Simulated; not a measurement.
Changing the carrier energy E: scattering rates of a carrier in a spherical band by Fermi's golden rule. Computed by a small Python program. Command: `OMP_NUM_THREADS=1 python calculate.py 3003857 3003858 out.jsonl scatter sweep`. One thread of a shared host (Intel(R) Xeon(R) Processor @ 2.30GHz), about 0.01 s of CPU time with the checks.

For isotropic or elastic processes the rate listed is the momentum relaxation rate; for polar optical scattering the out-scattering rate W and the momentum rate W (1 - (k'/k) <cos>) differ. Transfer to upper valleys is left out, so total rates above their minima (about 0.3 eV in GaAs) are too low.

Inputs (values chosen for the exercise, modelled on ZnO):

| quantity | value | unit |
|---|---|---|
| effective mass m | 0.267 | m_0 |
| non-parabolicity alpha | 0.16 | 1/eV |
| static permittivity eps_s | 8.1 | - |
| high-frequency permittivity eps_inf | 3.7 | - |
| density rho | 5610 | kg/m^3 |
| sound velocity v_l | 6750 | m/s |
| acoustic deformation potential D_A | 7.4 | eV |
| optical phonon energy hbar w | 71 | meV |
| piezoelectric coupling K | 0.2 | - |
| ionised impurity density N_I | 3.8e+16 | 1/cm^3 |
| temperature T | 150 | K |
| neutral impurity density N_n | 2.3e+17 | 1/cm^3 |

Crystal: polar. Band: Kane. Impurity formula: Conwell-Weisskopf. Further scattering: neutral impurities.

Constants: m_0 = 9.1093837015e-31 kg; e = 1.602176634e-19 C; hbar = 1.054571817e-34 J s; k_B = 1.380649e-23 J/K; eps_0 = 8.8541878128e-12 F/m; k_B = 8.617333262e-05 eV/K; hbar = 6.582119569e-16 eV s.

Method:
- Kane band: hbar^2 k^2/(2 m) = E (1 + alpha E), speed v = hbar k/(m (1 + 2 alpha E)), states per spin, volume and energy g(E) = m k (1 + 2 alpha E)/(2 pi^2 hbar^2); overlap factors are set to 1. Masses are multiplied by m_0 and all formulas are in SI units.
- Acoustic deformation potential (elastic, equipartition, absorption and emission together): 1/tau = 2 pi k_B T D_A^2 g(E)/(hbar rho v_l^2).
- Singly charged impurities, momentum relaxation: 1/tau = N_I e^4 m (1 + 2 alpha E) Phi/(8 pi (eps_s eps_0)^2 hbar^3 k^3), with alpha = 0 for a parabolic band.
- Conwell-Weisskopf: Phi = ln(1 + y^2), y = 4 pi eps_s eps_0 E N_I^(-1/3)/e^2 (largest impact parameter N_I^(-1/3)/2).
- Phonon occupation N_q = 1/(exp(hbar w/(k_B T)) - 1).
- Polar optical, unscreened: W = e^2 w (1/eps_inf - 1/eps_s) m (1 + 2 alpha E') ln|(k + k')/(k - k')| / (4 pi eps_0 hbar^2 k), times N_q for absorption (E' = E + hbar w) and N_q + 1 for emission (E' = E - hbar w > 0), with alpha = 0 for a parabolic band; mean cosine of the angle <cos> = (k^2 + k'^2)/(2 k k') - 1/ln|(k + k')/(k - k')|.
- Momentum rate of a polar process: W (1 - (k'/k) <cos>).
- Piezoelectric (elastic, unscreened, momentum relaxation): 1/tau = e^2 K^2 k_B T m (1 + 2 alpha E)/(2 pi eps_s eps_0 hbar^3 k), with alpha = 0 for a parabolic band.
- Neutral impurities (Erginsoy): 1/tau = 20 N_n a_B hbar/m, a_B = 4 pi eps_s eps_0 hbar^2/(m e^2).
- Rates add: 1/tau_m is the sum, and the mean free path is v tau_m.

One run for each value:

| carrier energy E (meV) | acoustic rate (1/s) | ionised-impurity rate (1/s) | momentum relaxation time tau_m (fs) | speed v (m/s) | mean free path (nm) |
|---|---|---|---|---|---|
| 5.0 | 1.410e+11 | 3.251e+12 | 82.4 | 8.107e+04 | 6.68 |
| 8.3 | 1.819e+11 | 3.079e+12 | 92.3 | 1.044e+05 | 9.63 |
| 14.0 | 2.368e+11 | 2.447e+12 | 107.3 | 1.354e+05 | 14.52 |
| 23.0 | 3.046e+11 | 1.717e+12 | 125.5 | 1.731e+05 | 21.73 |
| 39.0 | 3.992e+11 | 1.064e+12 | 146.3 | 2.246e+05 | 32.86 |
| 65.0 | 5.207e+11 | 6.279e+11 | 164.4 | 2.882e+05 | 47.36 |
| 110.0 | 6.893e+11 | 3.488e+11 | 10.0 | 3.710e+05 | 3.69 |
| 180.0 | 9.058e+11 | 1.957e+11 | 10.9 | 4.670e+05 | 5.08 |
| 300.0 | 1.223e+12 | 1.054e+11 | 13.4 | 5.872e+05 | 7.86 |
| 500.0 | 1.697e+12 | 5.604e+10 | 16.6 | 7.271e+05 | 12.07 |

What does the table show, and why?

Over the rows, acoustic rate (1/s) rises from 1.41e11 to 1.70e12 (exponent d ln y / d ln x 0.50 between the first rows and 0.64 between the last); ionised-impurity rate (1/s) falls from 3.25e12 to 5.60e10 (exponent d ln y / d ln x -0.11 between the first rows and -1.2 between the last); momentum relaxation time tau_m (fs) lies between 9.95 and 164 without a single trend. At the low end the exponent of acoustic rate is 0.50, close to 0.50: the rate follows g(E), which grows as E^(1/2) in a parabolic band. Optical emission sets in at 71 meV.

Caution (rows 5.00, 8.30, 110): hbar/tau is more than half the carrier energy, so the golden rule and a sharp energy lose their meaning. Caution (all rows): Erginsoy's formula holds for k a_B below about 0.5 and for dopants that stay neutral, which means low temperature; elsewhere it is only a rough constant rate. Caution (rows 180, 300, 500): the largest acoustic phonon energy 2 hbar v_l k is not small against k_B T, so equipartition is a rough assumption.

Extremes, crossings and ranges named in words are read from the listed rows.
